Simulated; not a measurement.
Interstitial-substitutional diffusion of a fast metal impurity in a wafer (kick-out and dissociative mechanisms): one step, computed by a small program. Command: `OMP_NUM_THREADS=1 python calculate.py 3002097 3002098 out.jsonl kickout walk`. One thread of a shared host (Intel(R) Xeon(R) Processor @ 2.30GHz), about 0.3 s of CPU time with the checks.

The metal moves as an interstitial A_i and dissolves on lattice sites either by kicking out a self-interstitial (A_i = A_s + I) or by filling a vacancy (A_i + V = A_s). With A_i at its solubility, local equilibrium and c = C_s/C_s*, self-interstitials and vacancies obey C_I/C_I* = 1/c and C_V/C_V* = c.

Question. Effective diffusivities. Each transport product and the solubility is prefactor x exp(-energy/(k_B T)). D_A = D_i C_i*/C_s*, D_K = D_I C_I*/C_s*, D_F = D_V C_V*/C_s*. Temperatures in kelvin are T(C) + 273.15.

Inputs (values chosen for the exercise, loosely like those of a heavy transition metal in silicon):
```
quantity,value,unit
prefactor of D_i C_i*,4.7e+22,1/(cm s)
energy of D_i C_i*,3.09,eV
prefactor of D_I C_I*,1.6e+26,1/(cm s)
energy of D_I C_I*,4.99,eV
prefactor of D_V C_V*,3.7e+22,1/(cm s)
energy of D_V C_V*,4.15,eV
prefactor of the solubility C_s*,3.8e+24,1/cm^3
energy of C_s*,2.07,eV
temperature T,850,C
```

Constants: k_B = 8.617333262e-05 eV/K.

Give: solubility C_s*; D_A; D_K; D_F.

Answer.

solubility C_s* = 1.9558e+15 1/cm^3

D_A = 3.2763e-07 cm^2/s

D_K = 3.3248e-12 cm^2/s

D_F = 4.5194e-12 cm^2/s

D_A is 42000 times D_K + D_F: in a crystal free of sinks, and as long as D_K/c stays well below D_A, the removal of self-interstitials or the supply of vacancies limits its uptake.
